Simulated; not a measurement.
Heavy doping: band filling, gap narrowing, band tails and the effective intrinsic density: one step, computed by a small program.

An n-type crystal above its Mott density, with all dopants ionised: n = N_D - N_A, ionised centres N_I = N_D + N_A. Valleys are taken as spherical with mass m_e.

Task: Scales. n = N_D (1 - ratio); Ry* = Ry m_e/eps^2, a* = a_0 eps/m_e; r_s = (3/(4 pi n))^(1/3)/a*; k_F = (3 pi^2 n/M_c)^(1/3); Mott density (0.26/a*)^3.

Inputs (values chosen for the exercise, modelled on beta-Ga2O3):
```
quantity                      value   unit
electron mass m_e             0.291    m_0
valleys M_c                       1      -
dielectric constant eps          10      -
donor density N_D           6.5e+19  cm^-3
compensation ratio N_A/N_D      0.5      -
```

Conduction band: parabolic.

Constants: a_0 = 0.529177210903 angstrom; Ry = 13.605693123 eV.

Give: n; Ry*; a*; r_s; k_F; Mott density.

Result:

n = 3.25e+19 cm^-3

Ry* = 39.59 meV

a* = 18.18 angstrom

r_s = 1.069

k_F = 0.09873 1/angstrom

Mott density = 2.923e+18 cm^-3

Time and hardware: the run behind this took 0.02 s on one thread of Intel Xeon at 2.3 GHz. The host was shared with other jobs, which can slow a run.
